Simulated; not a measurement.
Inside a calculation. Model: thermodynamics of metal silicides: hull, first phase, silicon consumed, nucleation and stability against SiO2. Computed by a small Python program that keeps every step. Command: `OMP_NUM_THREADS=1 python calculate.py 3031737 3031738 out.jsonl silphase walk`. One thread of a shared host (Intel(R) Xeon(R) Processor @ 2.30GHz), about 0.01 s of CPU time with the checks. Intermediate numbers are printed to about 7 digits and carried at full precision; extremes and crossings named in words are read from the listed rows.

Entropies of formation of the solids are neglected, so heats stand for free energies. Si fractions: M2Si 0.3333, MSi 0.5000, MSi2 0.6667.

Inputs (values chosen for the exercise, for a model metal):

| quantity | value | unit |
|---|---|---|
| heat of formation of M2Si | -37.2 | kJ/mol atoms |
| heat of formation of MSi | -52.7 | kJ/mol atoms |
| heat of formation of MSi2 | -38.5 | kJ/mol atoms |
| molar volume of M | 6.67 | cm^3/mol |
| molar volume of Si | 12.06 | cm^3/mol |
| Si fraction x_e at the lowest liquidus | 0.21 | - |
| metal thickness t | 9.4 | nm |
| silicon available t_Si | 47 | nm |
| change of interface energy gamma | 0.33 | J/m^2 |
| temperature T | 1050 | K |
| dG of SiO2 at 900 K per mole of O2 | -750 | kJ/mol |
| dG of the oxide of M at 900 K per mole of O2 | -333 | kJ/mol |

Phases: M2Si, MSi, MSi2.

volumes of the three phases per mole of M (cm^3/mol): 9.69  13.2  23.4

resistivities of the three phases (microohm cm): 24  29  37

Constants: e = 1.602176634e-19 C; k_B = 8.617333262e-05 eV/K.

## Which phases are stable

A phase is stable if it lies below every straight line between a phase on its left and one on its right (M and Si at zero). Distance = its heat less the lowest such line, negative for a stable phase.

distance to the lowest tie line (kJ/mol atoms): M2Si -2.06667, MSi -14.85000, MSi2 -3.36667

All three are stable.

## First phase

Effective heat of formation: at the interface the mixture has the Si fraction x_e; the limiting element scales the heat, H_eff = H x_e/x if x_e < x, H (1 - x_e)/(1 - x) otherwise. The rule names the most negative as the first phase; its restriction to congruently melting phases is left out here.

H_eff (kJ/mol atoms): M2Si -23.4360, MSi -22.1340, MSi2 -12.1275

most negative H_eff = -23.436 kJ/mol atoms

The rule picks M2Si, ahead of MSi by 1.3 kJ/mol; it is not the phase with the most negative heat itself. The rule is empirical and ignores nucleation barriers.

## Thickness, silicon consumed, volume change, sheet resistance

Per phase M_a Si_b, for ample silicon (not limited to t_Si): silicide thickness = t V/V_M; silicon consumed = t (b/a) V_Si/V_M; net volume change = V/(V_M + (b/a) V_Si) - 1; the top surface lies (silicide thickness - silicon consumed) above the old interface; sheet resistance = resistivity/thickness.

Films:

| phase | thickness (nm) | Si consumed (nm) | volume change (%) | top above old interface (nm) | sheet resistance (ohm) |
|---|---|---|---|---|---|
| M2Si | 13.65607 | 8.49805 | -23.70079 | 5.158021 | 17.57460 |
| MSi | 18.60270 | 16.99610 | -29.52483 | 1.606597 | 15.58914 |
| MSi2 | 32.97751 | 33.99220 | -24.00130 | -1.014693 | 11.21977 |

silicon consumed by MSi = 16.99610 nm

sheet resistance of MSi = 15.58914 ohm

For a given sheet resistance the silicon consumed goes as resistivity x (b/a)/V: M2Si 1.24, MSi 2.20, MSi2 3.16. It is least for M2Si, which matters on shallow junctions and thin silicon. All three reactions shrink the total volume.

## End state on a thin silicon layer

Overall Si fraction x0 = (t_Si/V_Si)/(t_Si/V_Si + t/V_M). In equilibrium the two stable phases that bracket x0 share the atoms by the lever rule.

overall Si fraction x0 = 0.7344197

End state: MSi2 + Si

share of atoms in the Si-richer phase = 0.2032592

## Nucleation of MSi2 from MSi and Si

Where free silicon remains, MSi + Si -> MSi2 gains dH = 3 H(MSi2) - 2 H(MSi) per mole of M; per volume dG = |dH|/V(MSi2); r* = 2 gamma/dG, W* = 16 pi gamma^3/(3 dG^2). For comparison the same with MSi forming from the elements, 2 |H(MSi)|/V(MSi).

dH of the reaction = -10.1 kJ/mol M

driving force = 0.4316239 kJ/cm^3

critical radius = 1.529109 nm

barrier W* = 20.17293 eV

W*/(k_B T) = 222.9497

barrier for MSi from the elements = 0.05894496 eV

The barrier is 340 times that of MSi from the elements, since little energy is left to gain: homogeneous nucleation is out of reach, and only sites that cut the interface energy (grain boundaries, triple junctions) can start it.

## Metal on SiO2

Per mole of O2: M + SiO2 -> oxide of M + (1/b) M_a Si_b has dG = G(oxide of M) - G(SiO2) + ((a + b)/b) H for each silicide; without silicide the last term is absent.

dG without silicide = 417 kJ/mol O2

dG with silicide (kJ/mol O2): M2Si 305.40, MSi 311.60, MSi2 359.25

lowest dG = 305.4 kJ/mol O2

The metal is stable on SiO2 (a tie line joins them), which helps in self-aligned silicide steps; adhesion to the oxide is then often poor.

## First phase against the interface composition

The formulas are those given above.

H_eff (kJ/mol atoms):

| x_e | M2Si | MSi | MSi2 | first phase |
|---|---|---|---|---|
| 0.10 | -11.160 | -10.540 | -5.775 | M2Si |
| 0.20 | -22.320 | -21.080 | -11.550 | M2Si |
| 0.30 | -33.480 | -31.620 | -17.325 | M2Si |
| 0.36 | -35.712 | -37.944 | -20.790 | MSi |
| 0.42 | -32.364 | -44.268 | -24.255 | MSi |
| 0.48 | -29.016 | -50.592 | -27.720 | MSi |
| 0.54 | -25.668 | -48.484 | -31.185 | MSi |
| 0.60 | -22.320 | -42.160 | -34.650 | MSi |
| 0.66 | -18.972 | -35.836 | -38.115 | MSi2 |
| 0.75 | -13.950 | -26.350 | -28.875 | MSi2 |

Each phase is a triangle with its apex at its own composition. In order of x_e the first phase is M2Si, then MSi, then MSi2. On either side of all three the ranking is that of H/x (Si-poor) or H/(1 - x) (Si-rich).

Checks made by the program: conservation of silicon atoms (relative difference below 1e-10).
